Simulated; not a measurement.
Changing the carrier energy E: scattering rates of a carrier in a spherical band by Fermi's golden rule. Computed by a small Python program. Command: `OMP_NUM_THREADS=1 python calculate.py 3009148 3009149 out.jsonl scatter sweep`. One thread of a shared host (Intel(R) Xeon(R) Processor @ 2.30GHz), about 0.01 s of CPU time with the checks.

For isotropic or elastic processes the rate listed is the momentum relaxation rate; for polar optical scattering the out-scattering rate W and the momentum rate W (1 - (k'/k) <cos>) differ. Transfer to upper valleys is left out, so total rates above their minima (about 0.3 eV in GaAs) are too low.

Inputs (values chosen for the exercise, for a model polar semiconductor): effective mass m = 0.4 m_0; non-parabolicity alpha = 0.084 1/eV; static permittivity eps_s = 13.3; high-frequency permittivity eps_inf = 7.97; density rho = 4350 kg/m^3; sound velocity v_l = 9540 m/s; acoustic deformation potential D_A = 7.2 eV; optical phonon energy hbar w = 19.2 meV; piezoelectric coupling K = 0.045; ionised impurity density N_I = 2.7e+15 1/cm^3; temperature T = 300 K; alloy fraction x = 0.48; alloy potential U = 1.4 eV; equivalent cubic lattice constant a = 5.69 angstrom.

Crystal: polar. Band: Kane. Impurity formula: Conwell-Weisskopf. Further scattering: alloy.

Constants: m_0 = 9.1093837015e-31 kg; e = 1.602176634e-19 C; hbar = 1.054571817e-34 J s; k_B = 1.380649e-23 J/K; eps_0 = 8.8541878128e-12 F/m; k_B = 8.617333262e-05 eV/K; hbar = 6.582119569e-16 eV s.

Method:
- Kane band: hbar^2 k^2/(2 m) = E (1 + alpha E), speed v = hbar k/(m (1 + 2 alpha E)), states per spin, volume and energy g(E) = m k (1 + 2 alpha E)/(2 pi^2 hbar^2); overlap factors are set to 1. Masses are multiplied by m_0 and all formulas are in SI units.
- Acoustic deformation potential (elastic, equipartition, absorption and emission together): 1/tau = 2 pi k_B T D_A^2 g(E)/(hbar rho v_l^2).
- Singly charged impurities, momentum relaxation: 1/tau = N_I e^4 m (1 + 2 alpha E) Phi/(8 pi (eps_s eps_0)^2 hbar^3 k^3), with alpha = 0 for a parabolic band.
- Conwell-Weisskopf: Phi = ln(1 + y^2), y = 4 pi eps_s eps_0 E N_I^(-1/3)/e^2 (largest impact parameter N_I^(-1/3)/2).
- Phonon occupation N_q = 1/(exp(hbar w/(k_B T)) - 1).
- Polar optical, unscreened: W = e^2 w (1/eps_inf - 1/eps_s) m (1 + 2 alpha E') ln|(k + k')/(k - k')| / (4 pi eps_0 hbar^2 k), times N_q for absorption (E' = E + hbar w) and N_q + 1 for emission (E' = E - hbar w > 0), with alpha = 0 for a parabolic band; mean cosine of the angle <cos> = (k^2 + k'^2)/(2 k k') - 1/ln|(k + k')/(k - k')|.
- Momentum rate of a polar process: W (1 - (k'/k) <cos>).
- Piezoelectric (elastic, unscreened, momentum relaxation): 1/tau = e^2 K^2 k_B T m (1 + 2 alpha E)/(2 pi eps_s eps_0 hbar^3 k), with alpha = 0 for a parabolic band.
- Alloy disorder: 1/tau = (2 pi/hbar) Omega x (1 - x) U^2 g(E), Omega = a^3/4 (other conventions for Omega rescale U).
- Rates add: 1/tau_m is the sum, and the mean free path is v tau_m.

One run for each value; columns: (1) carrier energy E (meV); (2) acoustic rate (1/s); (3) ionised-impurity rate (1/s); (4) momentum relaxation time tau_m (fs); (5) speed v (m/s); (6) mean free path (nm):
```
(1)           (2)         (3)     (4)         (5)     (6)
5.0    3.1578e+11  3.2773e+11  35.569  6.6269e+04  2.3571
8.3    4.0714e+11  2.1241e+11  32.007  8.5346e+04  2.7317
14.0   5.2940e+11  1.2584e+11  28.179  1.1076e+05  3.1212
23.0   6.7983e+11  7.2969e+10  13.558  1.4181e+05  1.9226
39.0   8.8822e+11  3.9455e+10  11.567  1.8429e+05  2.1317
65.0   1.1529e+12  2.1236e+10  11.227  2.3715e+05  2.6624
110.0  1.5139e+12  1.1014e+10  10.472  3.0679e+05  3.2126
180.0  1.9646e+12  5.8819e+09   9.268  3.8909e+05  3.6062
300.0  2.5987e+12  3.0394e+09   7.724  4.9511e+05  3.8243
500.0  3.4905e+12  1.5600e+09   6.122  6.2443e+05  3.8227
```

What does the table show, and why?

Over the rows, acoustic rate (1/s) rises from 3.16e11 to 3.49e12 (exponent d ln y / d ln x 0.50 between the first rows and 0.58 between the last); ionised-impurity rate (1/s) falls from 3.28e11 to 1.56e9 (exponent d ln y / d ln x -0.86 between the first rows and -1.3 between the last); momentum relaxation time tau_m (fs) falls from 35.6 to 6.12 (exponent d ln y / d ln x -0.21 between the first rows and -0.46 between the last). At the low end the exponent of acoustic rate is 0.50, close to 0.50: the rate follows g(E), which grows as E^(1/2) in a parabolic band. Optical emission sets in at 19.2 meV.

Caution (rows 5.00, 8.30, 14.0, 23.0, 39.0, 65.0, 110): hbar/tau is more than half the carrier energy, so the golden rule and a sharp energy lose their meaning. Caution (rows 300, 500): the largest acoustic phonon energy 2 hbar v_l k is not small against k_B T, so equipartition is a rough assumption.

Extremes, crossings and ranges named in words are read from the listed rows.
